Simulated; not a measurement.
Worked calculation: time-domain thermoreflectance: layered heat flow under a modulated pulse train, and what the signal ratio measures. Computed by a small Python program that keeps every step. Command: `OMP_NUM_THREADS=1 python calculate.py 3111383 3111384 out.jsonl tdtr walk`. One thread of a shared host (Intel(R) Xeon(R) Processor @ 2.30GHz), about 0.1 s of CPU time with the checks. Intermediate numbers are printed to about 6 digits and carried at full precision; extremes and crossings named in words are read from the listed rows.

Pulses repeat at 80 MHz; heat is laid down at the surface, all layers are isotropic.

Inputs (values chosen for the exercise, modelled on aluminium on 4H-SiC): metal thickness d = 97 nm; metal conductivity = 190 W/(m K); metal heat capacity = 2.42 MJ/(m^3 K); boundary conductance G under the metal = 130 MW/(m^2 K); substrate conductivity kappa = 333 W/(m K); substrate heat capacity C = 2.2 MJ/(m^3 K); modulation frequency f = 12 MHz; spot radius w (1/e^2, pump and probe) = 9.2 micrometre; delay t = 260 ps.

Stack: metal, substrate.

## Length and time scales

Penetration depth sqrt(kappa/(pi f C)); effusivity sqrt(kappa C); cooling time of the metal d C_m/G; Kapitza length kappa/G.

penetration depth = 2.00376 micrometre

effusivity = 27066.6 W s^(1/2)/(m^2 K)

cooling time of the metal = 1805.69 ps

Kapitza length = 2561.54 nm

depth over spot radius = 0.217800

## Impedance at k = 0 and the modulation frequency

For radial wave number k and angular frequency W each layer has u = sqrt(4 pi^2 k^2 + i W C/kappa) and gamma = kappa u. Surface impedance from below: Z = 1/gamma for the substrate; a layer of thickness L maps Z to (Z + tanh(u L)/gamma)/(1 + gamma Z tanh(u L)); a boundary adds 1/G. Take k = 0 and W = 2 pi f.

Z of the substrate = 3.00865-3.00865i m^2 K/GW

Z at the surface = 9.80965-4.61796i m^2 K/GW

## Response at the modulation frequency

Response per absorbed watt H(W) = 2 pi int_0^(2/w) Z(k, W) exp(-pi^2 k^2 w^2) k dk by 20 Gauss-Legendre points.

H(2 pi f) = 0.0371947-0.0167475i K/mW

phase of H(2 pi f) = -24.2404 degrees

## Signal at one delay

Signal: X + iY = sum_(m = -M..M) H(2 pi (f + m f_r)) exp(i 2 pi m f_r t) exp(-pi (m/M)^2 x 4), f_r = 80 MHz, M = 4000, with H(-W) the complex conjugate of H(W); V_in = X, V_out = Y, ratio = -V_in/V_out.

V_in = 0.178356 K/mW

V_out = -0.0144996 K/mW

ratio -V_in/V_out = 12.3007

## Ratio and sensitivities against delay

Sensitivity S = ln(ratio'/ratio)/ln(1.01) for a rise of one input by 1 %.

Ratio and sensitivities:
```
t (ps)    ratio  S to kappa     S to G    S to d    S to C     S to w
100     15.4175    0.460997   0.247157  -1.07764  0.392938  -0.100088
200     13.3115    0.416963   0.181845  -0.93885  0.354379  -0.091013
400     10.4364    0.356616   0.088749  -0.73307  0.301165  -0.078889
800      7.2250    0.290151  -0.027328  -0.49045  0.241472  -0.066426
1500     4.5921    0.238070  -0.150575  -0.26359  0.191968  -0.058946
2500     2.8987    0.207107  -0.272118  -0.07296  0.157116  -0.059250
4000     1.7273    0.186271  -0.408348   0.12388  0.122296  -0.070002
```

The largest sensitivity in size at 100 ps is to d (-1.08). The sensitivity to G changes sign between 400 and 800 ps, which helps to separate G from inputs whose sensitivity keeps its sign. At 400 ps an error of 3 % in d passes on as 6 % in kappa.

Checks made by the program: steady rise of a bare substrate, 1/(2 sqrt(pi) w kappa), from the same quadrature (relative difference below 1e-10).
